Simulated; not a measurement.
Worked calculation: Kronig-Penney superlattice by transfer matrices. Values are carried at full precision from step to step, so a last printed digit may differ when a step is redone from the rounded ones.

Wells (width a, potential 0, mass mw) alternate with barriers (width b, height V0, mass mb); period d = a + b; c = hbar^2/2m0. The vector (psi, psi'/m) is continuous, and a layer of thickness t carries it by M = [[cos kt, (m/k) sin kt], [-(k/m) sin kt, cos kt]] with k = sqrt(m (E - V)/c); for E < V, k = i kappa gives [[cosh, (m/kappa) sinh], [(kappa/m) sinh, cosh]] of kappa t. A Bloch state obeys cos(q d) = tr(Mb Mw)/2.

Constants: hbar^2/2m0 = 3.80998211 eV angstrom^2; hbar = 6.58211957e-16 eV s.

Parameters, chosen for this exercise (near those of a GaAs superlattice with barriers of AlAs, Gamma valley only: the X edge of AlAs, about 0.2 eV up, is left out; not measured data): a = 50 angstrom (well width); b = 10 angstrom (barrier width); V0 = 0.951 eV (barrier height); mw = 0.0665 m0 (mass in the wells); mb = 0.143 m0 (mass in the barriers); E = 0.5012 eV (trial energy); F = 10 kV/cm (field along the axis).

## Layer matrices at one energy

Form the matrix of the well and of the barrier at E.

k in the well = 0.09353 1/angstrom
kappa in the barrier = 0.12993 1/angstrom

Mw (angstrom units):
```
           1          2
1  -0.035839   -0.71054
2     1.4056  -0.035839
```

Mb (angstrom units):
```
        1       2
1  1.9698  1.8677
2  1.5420  1.9698
```

## The matrix of one period

Multiply M = Mb Mw and take half the trace. If its size is at most 1, E lies in a miniband and q d = arccos(tr M/2); otherwise the state decays by exp(-arccosh|tr M/2|) a period.

M:
```
        1        2
1  2.5546  -1.4665
2  2.7134  -1.1662
```

tr M/2 = 0.6942
q d in a band, or the decay exponent in a gap = 0.803

E lies in a miniband; det M = 1.0000, as for any such product.

## Miniband edges

The edges are the energies where tr M/2 = +1 (q = 0) or -1 (q = pi/d); the first three minibands.

Minibands:
```
band  bottom (eV)  top (eV)  width (meV)
1          0.0894    0.1283         38.9
2          0.3841    0.5283        144.2
3          0.9178    1.2316        313.8
```

2 minibands of these lie wholly below V0. The first gap is 255.9 meV wide; the single well of width a has E1 = 0.1083 eV, inside the first miniband.

## Dispersion along the axis

Solve tr M/2 = cos(q d) inside each miniband at q d/pi = 0, 1/6, ..., 1. The cosine form is E_bottom + (W/2)(1 - cos q d) with the true width W.

Energies (eV):
```
q d/pi  band 1  cosine form  band 2
0.000   0.0894       0.0894  0.5283
0.167   0.0915       0.0920  0.5160
0.333   0.0975       0.0991  0.4856
0.500   0.1064       0.1088  0.4492
0.667   0.1166       0.1185  0.4160
0.833   0.1249       0.1257  0.3926
1.000   0.1283       0.1283  0.3841
```

The cosine form, which holds for hopping between neighbouring wells alone, misses band 1 by at most 2.4 meV, 6 % of its width.

## Mass along the axis

With f(E) = tr M/2, 1 - (q d)^2/2 = 1 + f'(E_bottom)(E - E_bottom) gives m_z = -2 c f'/d^2 (f' by a central difference of 1e-6 eV at the bottom of band 1). The cosine form gives 4 c/(W d^2), W the width of band 1 between tr M/2 = +1 and -1.

f' = -64.83 1/eV
m_z = 0.1372 m0
m_z of the cosine form = 0.1089 m0
W = 38.86 meV

The mass along the axis is 2.06 times mw.

## In a field along the axis

One-band picture: ladder spacing e F d, Bloch frequency e F d/(2 pi hbar), and extent W/(e F) of a Stark state, with W the width of band 1; 1 kV/cm = 1e-5 V/angstrom.

e F d = 6.000 meV
Bloch frequency = 1.451 THz
W/(e F d) = 6.48 periods

The state spreads over about 6 periods.

## Checks

- Bottom of band 1 from 121 plane waves (the mass step taken by inverting the matrix of m) against the transfer matrix, eV: both 0.0894.

Computed by a small Python program: `OMP_NUM_THREADS=1 python calculate.py 1280980 1280981 out.jsonl` (the numbers bound the seed that draws the inputs); one thread of a shared host (Intel(R) Xeon(R) Processor @ 2.30GHz), about 0.03 s for the whole set of steps.
